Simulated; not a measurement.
MOS capacitor with interface traps: C-V stretch-out, conductance peak and subthreshold swing. Changing the doping N. Computed by a small Python program. Command: `OMP_NUM_THREADS=1 python calculate.py 3001535 3001536 out.jsonl mostraps sweep`. One thread of a shared host (Intel(R) Xeon(R) Processor @ 2.30GHz), about 0.01 s of CPU time with the checks.

Energies at the interface are counted from the valence band. psi > 0 means bending towards depletion, so the surface potential is -psi. Boltzmann statistics, full ionisation, no quantum confinement. Traps are neutral when filled up to E_n, with a sharp (zero-temperature) occupation.

Inputs (values chosen for the exercise, modelled on GaN, with an insulator like SiO2):

| quantity | value | unit |
|---|---|---|
| gap E_g | 3.37 | eV |
| electron mass m_e | 0.196 | m_0 |
| valleys M_c | 1 | - |
| hole mass m_h | 1.43 | m_0 |
| dielectric constant eps_s | 9.81 | - |
| insulator constant eps_ox | 4.02 | - |
| insulator thickness t_ox | 8.1 | nm |
| work-function difference phi_ms | -0.28 | V |
| fixed charge N_f | -2e+10 | cm^-2 |
| trap density D_0 | 4.6e+12 | cm^-2 eV^-1 |
| neutrality level E_n | 1.21 | eV |
| band bending towards depletion psi | 0.77 | V |
| temperature T | 400 | K |
| peak density D_1 | 1.5e+13 | cm^-2 eV^-1 |
| peak width w | 0.074 | eV |
| peak position E_p | 2.41 | eV |

Substrate: n-type. Trap spectrum: flat plus a Gaussian peak.

Constants: m_0 = 9.1093837015e-31 kg; k_B = 1.380649e-23 J/K; h = 6.62607015e-34 J s; k_B = 8.617333262e-05 eV/K; eps_0 = 8.8541878128e-12 F/m; e = 1.602176634e-19 C.

Method:
- N_c = 2 M_c (2 pi m_e k_B T/h^2)^(3/2) and N_v = 2 (2 pi m_h k_B T/h^2)^(3/2), masses in units of m_0.
- n_i = sqrt(N_c N_v) exp(-E_g/2 k_B T); E_F = E_g - k_B T ln(N_c/N); phi_B = (k_B T/e) ln(N/n_i); L_D = sqrt(eps_s eps_0 k_B T/(e^2 N)); C_ox = eps_ox eps_0/t_ox.
- With u = psi/k_B T and r = (n_i/N)^2: F = sqrt(exp(-u) + u - 1 + r (exp(u) - u - 1)); Q_s = +sign(u) sqrt(2) eps_s eps_0 (k_B T/e) F/L_D; C_s = (eps_s eps_0/(sqrt(2) L_D)) |1 - exp(-u) + r (exp(u) - 1)|/F; at high frequency, below strong inversion, the terms in r are dropped.
- D(E) = D_0 + D_1 exp(-(E - E_p)^2/2 w^2).
- E_F at the interface is E_s = E_F - psi; Q_it = -e int from E_n to E_s of D(E) dE; C_it = e D(E_s) (per volt); V_G = phi_ms - psi - (Q_s + Q_it + e N_f)/C_ox.
- C_LF = [1/C_ox + 1/(C_s + C_it)]^-1; C_HF = [1/C_ox + 1/C_s(HF)]^-1; high-low estimate D = [(1/C_LF - 1/C_ox)^-1 - (1/C_HF - 1/C_ox)^-1]/e; stretch-out |dV_G/d psi| = 1 + (C_s + C_it)/C_ox; swing factor at this bending (the subthreshold swing when psi lies between phi_B and 2 phi_B) S = ln(10) (k_B T/e)(1 + (C_s(HF) + C_it)/C_ox).

One run for each value:

| doping N (cm^-3) | swing factor S (mV/decade) | C_HF (microF/cm^2) | gate voltage V_G (V) | Debye length L_D (nm) |
|---|---|---|---|---|
| 1.00e+14 | 244.86 | 0.00305 | 0.6872 | 432.28 |
| 4.00e+14 | 326.64 | 0.00607 | 0.7969 | 216.14 |
| 2.00e+15 | 506.91 | 0.01334 | 1.0026 | 96.66 |
| 8.00e+15 | 638.69 | 0.02589 | 1.2565 | 48.33 |
| 4.00e+16 | 605.75 | 0.05396 | 1.5298 | 21.61 |
| 2.00e+17 | 434.97 | 0.10476 | 1.5732 | 9.67 |

Over the rows, swing factor S (mV/decade) goes from 245 through a maximum among these rows, 639 at 8.00e15, to 435; C_HF (microF/cm^2) rises from 0.00305 to 0.105 (exponent d ln y / d ln x 0.50 between the first rows and 0.41 between the last); gate voltage V_G (V) rises from 0.687 to 1.57 (exponent d ln y / d ln x 0.11 between the first rows and 0.017 between the last).  Left out: 7.00e17, 3.00e18 (the substrate is degenerate or intrinsic).

Caution (all rows): traps deeper than about 24 k_B T and minority carriers reach equilibrium slowly or not at all, so the charges here are limits for very slow sweeps. Caution (rows 2.00e17): the bulk E_F lies within 3 k_B T of the majority band, where the dopants may be only partly ionised.

Extremes, crossings and ranges named in words are read from the listed rows.
